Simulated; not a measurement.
Mobility limited by charged threading dislocations: one step, computed by a small program.

Parallel lines trap electrons, one site every c, and the current flows across them. Donors are taken as fully ionised and statistics as non-degenerate; SI units, mass times m_0.

Problem. Dislocation scattering. tau(k) = hbar^3 (eps eps_0)^2 c^2 (1 + 4 lambda^2 k^2)^(3/2)/(N_dis m e^4 f^2 lambda^4), k the wave number across the lines; mu_dis = (e/m) int x tau exp(-x) dx with x = hbar^2 k^2/(2 m k_B T), 160 Gauss-Legendre points in sqrt(x) from 0 to sqrt(32). Closed form for lambda k >> 1: mu = 30 sqrt(2 pi) (eps eps_0)^2 c^2 (k_B T)^(3/2)/(N_dis e^3 f^2 lambda sqrt(m)).

Inputs (values chosen for the exercise, modelled on AlN):

| quantity | value | unit |
|---|---|---|
| effective mass m | 0.34 | m_0 |
| permittivity eps | 8.5 | - |
| site spacing c along the line | 4.98 | angstrom |
| dislocation density N_dis | 2.5e+07 | 1/cm^2 |
| temperature T | 350 | K |

Band: parabolic. Filling of the line: limited by its own charge.

screening length lambda = 2.887046 nm

filling f = 0.4539355

Constants: hbar = 1.054571817e-34 J s; eps_0 = 8.8541878128e-12 F/m; m_0 = 9.1093837015e-31 kg; k_B = 1.380649e-23 J/K; e = 1.602176634e-19 C.

Give: tau at x = 1; dislocation mobility; closed form.

Solution.

tau at x = 1 = 71047 fs

dislocation mobility = 1.113e+06 cm^2/(V s)

closed form = 1.042e+06 cm^2/(V s)

The closed form is 93.6 % of the integral. Caution: the Read radius sqrt(f/(pi c N)) exceeds three screening lengths: the line potential is not weak, and the Born approximation overstates the scattering, possibly several times.

The run behind this took 0.01 s of wall time on one thread of Intel Xeon at 2.3 GHz. The host was shared with other jobs.
